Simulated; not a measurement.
# Worked calculation: planar ballistic transistor, top-of-the-barrier model

A small program, `OMP_NUM_THREADS=1 python calculate.py 2400134 2400135 out.jsonl`; Intel Xeon 2.30GHz, shared host, one thread, about 0.01 s. Printed values are rounded.

At the top of the source barrier, states moving towards the drain are filled by the source (Fermi level 0) and states moving back by the drain (Fermi level -q Vd); nothing scatters. U is the shift of the band edge there, set by the capacitances CG, CD and CS (the total) and by the charge. Parabolic two-dimensional band; the source is grounded.

Inputs (values chosen for the exercise); mass and valleys close to those of InGaAs:

| symbol | value | unit | meaning |
|---|---|---|---|
| T | 150 | K | temperature |
| m | 0.0456 | m0 | effective mass |
| gv | 1 |  | valley degeneracy |
| eox | 9 |  | relative permittivity of the gate insulator |
| tox | 2.3 | nm | insulator thickness |
| aG | 0.84 |  | gate control CG/CS |
| aD | 0.118 |  | drain control CD/CS |
| E0 | 0.31 | eV | band edge at the barrier top above the source Fermi level at zero bias |
| Vg | 0.47 | V | gate voltage |
| Vd | 0.05 | V | drain voltage |

Constants: q = 1.602176634e-19 C, kB = 1.380649e-23 J/K, hbar = 1.054571817e-34 J s, m0 = 9.1093837015e-31 kg, Vt = kB T/q, eps0 = 8.8541878128e-14 F/cm where lengths are in cm. Results are converted to the units shown.

## Density of states, capacitances and charge at zero bias

N0 = gv m kB T/(pi hbar^2), CG = eps0 eox/tox, vT = sqrt(2 kB T/(pi m)), CS = CG/aG, n0 = n at U = 0 and Vd = 0. eta1 = -(E0 + U)/Vt, eta2 = eta1 - Vd/Vt, n = (N0/2)[F_0(eta1) + F_0(eta2)], F_0(x) = ln(1 + exp x). UL = -(aG Vg + aD Vd).

N0 = 2.46222e11 cm^-2
CG = 3.46468 uF/cm^2
CS = 4.12462 uF/cm^2
n0 = 9.45768 cm^-2
UL = -0.4007 eV

## Iteration 1: self-consistent potential at the barrier top

U at the start (U = UL) = -0.4007 eV

eta1 = -(E0 + U)/Vt, eta2 = eta1 - Vd/Vt, n = (N0/2)[F_0(eta1) + F_0(eta2)], F_0(x) = ln(1 + exp x). U(out) = UL + q (n - n0)/CS. Newton step: U(new) = U + (U(out) - U)/(1 + CQ/CS), CQ = (q/Vt) dn/d(eta1) with both F' summed; F_0'(x) = 1/(1 + exp(-x)).

eta1 = 7.01687
eta2 = 3.14869
n = 1.25677e12 cm^-2
U(out) = -0.351882 eV
CQ = 2.98777 uF/cm^2
U after iteration 1 = -0.372389 eV

## Iteration 2: self-consistent potential at the barrier top

As before.

eta1 = 4.82665
eta2 = 0.958473
n = 7.53155e11 cm^-2
U(out) = -0.371444 eV
CQ = 2.61681 uF/cm^2
U after iteration 2 = -0.371811 eV

## Course of the iteration: self-consistent potential at the barrier top

Stop when U changes by less than 1e-9 eV, or after 90 iterations.

Course of the iteration:

| iteration | U (eV) | \|change\| (eV) |
|---|---|---|
| 1 | -0.372389 | 0.0283 |
| 2 | -0.371811 | 5.78e-4 |
| 3 | -0.371810 | 6.15e-7 |
| 4 | -0.371810 | 7.05e-13 |

Converged in 4 iterations. At the end the number of correct digits about doubles with each step.

## Current, mean velocity and share of the gate voltage

converged U = -0.371810 eV

N0 = gv m kB T/(pi hbar^2), CG = eps0 eox/tox, vT = sqrt(2 kB T/(pi m)), CS = CG/aG, n0 = n at U = 0 and Vd = 0. eta1 = -(E0 + U)/Vt, eta2 = eta1 - Vd/Vt, n = (N0/2)[F_0(eta1) + F_0(eta2)], F_0(x) = ln(1 + exp x). I = q (N0/2) vT [F_(1/2)(eta1) - F_(1/2)(eta2)] per width, F_(1/2)(x) = (2/sqrt(pi)) int_0^infinity u^(1/2)/(1 + exp(u - x)) du. Mean velocity I/(q n). CQ = (q/Vt) dn/d(eta1); the band edge follows the gate as -dU/dVg = aG/(1 + CQ/CS).

eta1 = 4.78187
n = 7.43728e11 cm^-2
I = 239.748 uA/um
mean velocity = 2.01201e7 cm/s
CQ = 2.60244 uF/cm^2
-dU/dVg = 0.515037 eV/V

The carriers from the source are degenerate (eta1 = 4.78), and the mean velocity is 1.13 times vT = sqrt(2 kB T/(pi m)) = 1.78e7 cm/s. The drain fills a good part of the returning states, which lowers the mean.
